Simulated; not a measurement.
# Inputs raised by 10 %, one at a time

Model: liquidus of a compound AB in a simple-solution melt, liquid-phase epitaxy and vapour pressures. Computed by a small Python program. Command: `OMP_NUM_THREADS=1 python calculate.py 3012005 3012006 out.jsonl liq35 sens`. One thread of a shared host (Intel(R) Xeon(R) Processor @ 2.30GHz), about 0.02 s of CPU time with the checks.

x is the atom fraction of B in the melt. The melt is a simple solution: R T ln gamma_B = W (1 - x)^2, R T ln gamma_A = W x^2, W = a + b T. The solid AB is stoichiometric.

Inputs (values chosen for the exercise, modelled on GaP for the melt):
```
quantity                                   value       unit
melting point T_F                           1740          K
entropy of fusion S_F                         70  J/(mol K)
interaction a                               11.3     kJ/mol
interaction slope b                        -21.1  J/(mol K)
saturation temperature T                    1223          K
step dT                                      6.9          K
cooling rate c                              0.52      K/min
growth time t                                1.5        min
diffusivity in the melt D                4.7e-05     cm^2/s
molar volume of the melt V_L                12.4   cm^3/mol
lattice constant a0                        5.451   angstrom
melt depth w                                 5.1         mm
heat of evaporation of A                     252     kJ/mol
entropy of evaporation of A                  104  J/(mol K)
heat of evaporation of B as (1/2) B2        71.4     kJ/mol
entropy of evaporation of B as (1/2) B2     61.2  J/(mol K)
```

Growth programme: ramp cooling.

Constants: R = 8.314462618 J/(mol K); N_A = 6.02214076e+23 1/mol; k_B = 8.617333262e-05 eV/K.

Method:
- Liquidus (Vieland): f(x) = R T ln[4 x (1 - x)] + 2 W (1/2 - x)^2 + S_F (T_F - T) = 0.
- Newton steps with f' = (1 - 2x)[R T/(x (1 - x)) - 2 W], from the dilute estimate x = (1/4) exp[-(S_F (T_F - T) + W/2)/(R T)]; stop below 1e-13; f under 1e-6 shown as 0.
- dx/dT = -(df/dT)/f', df/dT = R ln[4 x (1 - x)] + 2 b (1/2 - x)^2 - S_F, f' = (1 - 2x)[R T/(x (1 - x)) - 2 W]. Concentrations: C_L = x N_A/V_L in the melt, C_S = 4/a0^3 in the solid; m = dT/dC_L.
- Semi-infinite melt (Hsieh): step d = 2 dT sqrt(D t/pi)/(C_S m); ramp d = (4/3) c sqrt(D/pi) t^(3/2)/(C_S m); supercooling is their sum. A melt of depth w can give at most w (undercooling)/(C_S m).
- Over the A-rich liquidus: p_A = gamma_A (1 - x) exp(S_A/R - H_A/(R T)), p_B2 = [gamma_B x exp(S_B/R - H_B/(R T))]^2, in bar. Free evaporation is congruent while the A flux over this liquidus is at least the B flux; with A and B2 taken as equal in mass for the estimate, T_c solves p_A = 2 p_B2.

Runs; columns: (1) input moved; (2) from; (3) to; (4) dx/dT (1/K); (5) thickness d (micrometre); (6) apparent heat of solution k_B T^2 d ln x/dT (eV); (7) congruent temperature T_c (K):
```
(1)                                  (2)     (3)         (4)      (5)     (6)     (7)
base run                               -       -  1.4120e-04  0.10597  1.2857  1025.5
entropy of fusion S_F (J/(mol K))     70      77  1.1003e-04  0.08257  1.4195  1099.9
interaction a (kJ/mol)              11.3   12.43  1.3525e-04  0.10150  1.2964  1016.1
interaction slope b (J/(mol K))    -21.1  -23.21  1.5687e-04  0.11773  1.2720  1043.7
saturation temperature T (K)        1223  1345.3  3.2822e-04  0.24631  1.2217  1025.5
step dT (K)                          6.9    7.59  1.4120e-04  0.10597  1.2857  1025.5
cooling rate c (K/min)              0.52   0.572  1.4120e-04  0.11656  1.2857  1025.5
```

Exponents ln(y'/y) / ln(x'/x):
```
input                      dx/dT  thickness d  apparent heat of solution k_B T^2 d ln x/dT  congruent temperature T_c
entropy of fusion S_F     -2.618       -2.618                                        1.039                      0.735
interaction a             -0.452       -0.452                                        0.087                     -0.096
interaction slope b        1.104        1.104                                       -0.112                      0.185
saturation temperature T   8.850        8.850                                       -0.536                      0.000
step dT                    0.000        0.000                                        0.000                      0.000
cooling rate c             0.000        1.000                                        0.000                      0.000
```

Among the inputs moved here: dx/dT answers most in size to saturation temperature T (exponent +8.850), next to entropy of fusion S_F (-2.618); its exponent is below 0.0005 for step dT, cooling rate c. Thickness d answers most in size to saturation temperature T (exponent +8.850), next to entropy of fusion S_F (-2.618); its exponent is below 0.0005 for step dT. apparent heat of solution k_B T^2 d ln x/dT answers most in size to entropy of fusion S_F (exponent +1.039), next to saturation temperature T (-0.536); its exponent is below 0.0005 for step dT, cooling rate c. Congruent temperature T_c answers most in size to entropy of fusion S_F (exponent +0.735), next to interaction slope b (+0.185); its exponent is below 0.0005 for saturation temperature T, step dT, cooling rate c.
